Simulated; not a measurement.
Gas equilibrium in the Si-H-Cl system over solid silicon: deposition, etching and selectivity. Inputs raised by 2 %, one at a time. Computed by a small Python program. Command: `OMP_NUM_THREADS=1 python calculate.py 3023424 3023425 out.jsonl sicl sens`. One thread of a shared host (Intel(R) Xeon(R) Processor @ 2.30GHz), about 0.5 s of CPU time with the checks.

Ideal gas over pure silicon; species H2, HCl, SiCl4, SiHCl3, SiH2Cl2, SiCl2; Cl2 and SiH4 are negligible. Pressures in bar.

Inputs (values chosen for the exercise, modelled on the Si-H-Cl system): temperature T = 1500 K; pressure p = 0.3 bar; source per H2 in the feed y_s = 0.1; HCl per H2 in the feed y_h = 0.024; start: log10 p(HCl)/bar = -1.5; largest number of steps = 60.

Silicon source: SiH2Cl2.

dH of formation from Si, H2, Cl2 (kJ/mol): HCl -94.6, SiCl4 -658, SiHCl3 -496.9, SiH2Cl2 -324.8, SiCl2 -171.1

dS of formation (J/(mol K)): HCl 6.06, SiCl4 -129, SiHCl3 -103, SiH2Cl2 -91, SiCl2 35.7

Constants: R = 8.314462618 J/(mol K).

Method:
- Per H2: Cl = 2 y_s + y_h, H = 2 + 2 y_s + y_h, Si = y_s. Cl/H is conserved; Si/Cl is not.
- K_i = exp[-(dH_i - T dS_i)/(R T)]. Eliminating Cl2 with HCl, a species SiH_a Cl_c has p = K_i K_HCl^(-c) p(HCl)^c p(H2)^((a - c)/2) =: Q_i p(HCl)^c p(H2)^((a - c)/2).
- Two unknowns: for a trial p(HCl), p(H2) follows from the sum of pressures = p; the residual is r = log10[(sum c p)/(2 p(H2) + sum a p)] - log10(Cl/H), the sums running over all species with c chlorine and a hydrogen atoms, HCl included.
- Newton steps in log10 p(HCl) with a backward difference of 1e-6; where no p(H2) fits (a dash) the trial is lowered by 0.5 and later steps stay below it, by halving; the larger root for p(H2) is taken; stop at |r| < 1e-10.
- (Si/Cl) in equilibrium = sum of silicon species/(sum c p). Yield = 1 - (Si/Cl)eq/(Si/Cl)feed: positive for deposition, negative for etching. The feed is at the boundary when y_s/(Cl per H2) equals the equilibrium ratio.

Runs:
```
input moved                     from       to  Si/Cl in equilibrium  share of chlorine as HCl
base run                           -        -               0.23598                   0.49448
temperature T (K)               1500     1530               0.23846                   0.49944
pressure p (bar)                 0.3    0.306               0.23598                   0.49393
source per H2 in the feed y_s    0.1    0.102               0.23722                   0.49140
HCl per H2 in the feed y_h     0.024  0.02448               0.23613                   0.49410
```

Exponents ln(y'/y) / ln(x'/x):
```
input                          Si/Cl in equilibrium  share of chlorine as HCl
temperature T                                 0.529                     0.504
pressure p                                    0.001                    -0.056
source per H2 in the feed y_s                 0.265                    -0.315
HCl per H2 in the feed y_h                    0.032                    -0.038
```

Among the inputs moved here: Si/Cl in equilibrium answers most in size to temperature T (exponent +0.529), next to source per H2 in the feed y_s (+0.265). Share of chlorine as HCl answers most in size to temperature T (exponent +0.504), next to source per H2 in the feed y_s (-0.315).
